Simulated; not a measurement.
Inside a calculation. Model: p-channel MOS with a buried SiGe layer: buried and surface channels.

Computed by a small program: `OMP_NUM_THREADS=1 python calculate.py 2042133 2042134 out.jsonl`, one thread of a shared Intel Xeon 2.30GHz, about 0.02 s for the whole run. Printed values are rounded.

Gate, insulator, undoped silicon cap (tc), undoped SiGe layer (tw), n-type body with full ionisation. One permittivity for all semiconductor layers. u is the upward band bending at the top of the SiGe layer, where the buried holes p2 sit as a sheet; the surface holes p1 sit at the insulator. Each sheet is one two-dimensional band: p = D Vt ln(1 + exp(eta)), D = m m0 q/(pi hbar^2). E0 = Eg - Vt ln(Nc/Nd) is the height of the Fermi level above the valence edge in the neutral body. Cox = eps0 eox/tox.

Values chosen for this exercise; band and dielectric values close to those of silicon:
```
symbol,value,unit,meaning
T,300,K,temperature
Eg,1.11,eV,band gap
eps_r,11.7,,relative permittivity
Nc,2.81e19,cm^-3,conduction-band density of states at T
eox,3.9,,relative permittivity of the gate insulator (close to silicon dioxide)
tox,1.5,nm,insulator thickness
Nd,1.1e18,cm^-3,donor density of the body below the channel
Vfb,0.81,V,flat-band voltage
x,0.56,,germanium fraction of the buried layer
kv,0.73,eV,valence-band offset per unit of x
tc,4,nm,silicon cap thickness
tw,6.1,nm,thickness of the SiGe layer
m1,0.49,m0,density-of-states mass of holes at the surface
m2,0.36,m0,density-of-states mass of holes in the SiGe
u1,84,cm^2/(V s),hole mobility at the surface
u2,340,cm^2/(V s),hole mobility in the SiGe
Eq,0.02,eV,"quantisation energy, taken equal in both channels"
Vg,-0.61,V,gate voltage
```

Constants: q = 1.602176634e-19 C, kB = 1.380649e-23 J/K, hbar = 1.054571817e-34 J s, m0 = 9.1093837015e-31 kg, Vt = kB T/q, eps0 = 8.8541878128e-14 F/cm where lengths are in cm. Results are converted to the units shown.

Range of the model: Fixed quantisation energies and sheet charges are rough: real levels rise with the field, and thin caps let the two channels merge.

## Starting value

u = 0.7 V.

u at the start = 0.7 V

## Iteration 1: new u

Depletion below the SiGe: u - Vt = q Nd W^2/(2 eps0 eps_r) + q Nd W tw/(eps0 eps_r); N_dep = Nd W; eta2 = (u + kv x - Eq - E0)/Vt; us = u + q (N_dep + p2) tc/(eps0 eps_r); eta1 = (us - Eq - E0)/Vt; Vg = Vfb - us - q (N_dep + p1 + p2)/Cox. Newton step u(new) = u - (Vg(u) - Vg)/s, s = dVg/du by central differences over 1e-6 V.

W = 22.7052 nm
N_dep = 2.49758e12 cm^-2
p2 = 9.74090e12 cm^-2
us = 1.45712 V
p1 = 8.41043e13 cm^-2
Vg(u) = -7.35225 V
s = -157.387
u after iteration 1 = 0.657161 V

## Iteration 2: new u

As before.

W = 21.8174 nm
N_dep = 2.39991e12 cm^-2
p2 = 4.45510e12 cm^-2
us = 1.08124 V
p1 = 8.38133e12 cm^-2
Vg(u) = -1.33164 V
s = -99.5830
u after iteration 2 = 0.649915 V

## Course of the iteration

Stop when the step is below 1e-10 V, or after 40 iterations.

Course of the iteration:
```
iteration  u before the step (V)   step (V)
1                            0.7    -0.0428
2                       0.657161   -7.25e-3
3                       0.649915   -4.02e-3
4                       0.645896   -1.62e-3
5                       0.644272   -1.84e-4
6                       0.644088   -1.90e-6
7                       0.644086  -1.99e-10
8                       0.644086    < 1e-14
```

Converged in 8 iterations.

## Hole sheets and mean mobility

converged u = 0.644086 V

Depletion below the SiGe: u - Vt = q Nd W^2/(2 eps0 eps_r) + q Nd W tw/(eps0 eps_r); N_dep = Nd W; eta2 = (u + kv x - Eq - E0)/Vt; us = u + q (N_dep + p2) tc/(eps0 eps_r); eta1 = (us - Eq - E0)/Vt; Vg = Vfb - us - q (N_dep + p1 + p2)/Cox. Share p2/(p1 + p2); mean mobility (u1 p1 + u2 p2)/(p1 + p2); field in the cap q (N_dep + p2)/(eps0 eps_r).

p2 = 3.22756e12 cm^-2
p1 = 5.76544e11 cm^-2
share in the SiGe = 84.8442 %
mean mobility = 301.201 cm^2/(V s)
field in the cap = 0.865633 MV/cm
drop across the cap = 0.346253 V

The drop across the cap is 0.847 of the offset kv x = 0.409 eV, so the surface is the shallower well for holes.
